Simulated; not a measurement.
Inside a calculation: Kronig-Penney superlattice by transfer matrices. Values are carried at full precision from step to step, so a last printed digit may differ when a step is redone from the rounded ones.

Wells (width a, potential 0, mass mw) alternate with barriers (width b, height V0, mass mb); period d = a + b; c = hbar^2/2m0. The vector (psi, psi'/m) is continuous, and a layer of thickness t carries it by M = [[cos kt, (m/k) sin kt], [-(k/m) sin kt, cos kt]] with k = sqrt(m (E - V)/c); for E < V, k = i kappa gives [[cosh, (m/kappa) sinh], [(kappa/m) sinh, cosh]] of kappa t. A Bloch state obeys cos(q d) = tr(Mb Mw)/2.

Constants: hbar^2/2m0 = 3.80998211 eV angstrom^2; hbar = 6.58211957e-16 eV s.

Values chosen for the exercise (near those of a GaAs superlattice with barriers of AlAs, Gamma valley only: the X edge of AlAs, about 0.2 eV up, is left out; the results hold for these values, not for the real material):
- a = 52 angstrom (well width)
- b = 16 angstrom (barrier width)
- V0 = 1.048 eV (barrier height)
- mw = 0.068 m0 (mass in the wells)
- mb = 0.154 m0 (mass in the barriers)
- E = 0.1008 eV (trial energy)
- F = 40 kV/cm (field along the axis)

## Layer matrices at one energy

Form the matrix of the well and of the barrier at E.

k in the well = 0.04242 1/angstrom
kappa in the barrier = 0.19567 1/angstrom

Mw (angstrom units):
```
          1         2
1  -0.59302    1.2909
2  -0.50224  -0.59302
```

Mb (angstrom units):
```
        1       2
1  11.467  8.9905
2  14.514  11.467
```

## The matrix of one period

Multiply M = Mb Mw and take half the trace. If its size is at most 1, E lies in a miniband and q d = arccos(tr M/2); otherwise the state decays by exp(-arccosh|tr M/2|) a period.

M:
```
         1       2
1  -11.315  9.4705
2  -14.366  11.935
```

tr M/2 = 0.3100
q d in a band, or the decay exponent in a gap = 1.256

E lies in a miniband; det M = 1.0000, as for any such product.

## Miniband edges

The edges are the energies where tr M/2 = +1 (q = 0) or -1 (q = pi/d); the first three minibands.

Minibands:

| band | bottom (eV) | top (eV) | width (meV) |
|---|---|---|---|
| 1 | 0.0978 | 0.1070 | 9.2 |
| 2 | 0.4008 | 0.4430 | 42.2 |
| 3 | 0.8977 | 1.0338 | 136.2 |

3 minibands of these lie wholly below V0. The first gap is 293.8 meV wide; the single well of width a has E1 = 0.1023 eV, inside the first miniband.

## Dispersion along the axis

Solve tr M/2 = cos(q d) inside each miniband at q d/pi = 0, 1/6, ..., 1. The cosine form is E_bottom + (W/2)(1 - cos q d) with the true width W.

Energies (eV):

| q d/pi | band 1 | cosine form | band 2 |
|---|---|---|---|
| 0.000 | 0.0978 | 0.0978 | 0.4430 |
| 0.167 | 0.0983 | 0.0984 | 0.4399 |
| 0.333 | 0.1000 | 0.1001 | 0.4316 |
| 0.500 | 0.1022 | 0.1024 | 0.4209 |
| 0.667 | 0.1045 | 0.1047 | 0.4106 |
| 0.833 | 0.1063 | 0.1063 | 0.4034 |
| 1.000 | 0.1070 | 0.1070 | 0.4008 |

The cosine form, which holds for hopping between neighbouring wells alone, misses band 1 by at most 0.2 meV, 2 % of its width.

## Mass along the axis

With f(E) = tr M/2, 1 - (q d)^2/2 = 1 + f'(E_bottom)(E - E_bottom) gives m_z = -2 c f'/d^2 (f' by a central difference of 1e-6 eV at the bottom of band 1). The cosine form gives 4 c/(W d^2), W the width of band 1 between tr M/2 = +1 and -1.

f' = -232.8 1/eV
m_z = 0.3836 m0
m_z of the cosine form = 0.3587 m0
W = 9.19 meV

The mass along the axis is 5.64 times mw.

## In a field along the axis

One-band picture: ladder spacing e F d, Bloch frequency e F d/(2 pi hbar), and extent W/(e F) of a Stark state, with W the width of band 1; 1 kV/cm = 1e-5 V/angstrom.

e F d = 27.200 meV
Bloch frequency = 6.577 THz
W/(e F d) = 0.34 periods

The state is confined to about one period: the miniband has broken into a ladder of single-well levels.

## Checks

- Bottom of band 1 from 121 plane waves (the mass step taken by inverting the matrix of m) against the transfer matrix, eV: both 0.0978.

Run: a small program, `OMP_NUM_THREADS=1 python calculate.py 1280461 1280462 out.jsonl`; Intel(R) Xeon(R) Processor @ 2.30GHz, one thread, shared host; about 0.07 s of CPU time with all checks.
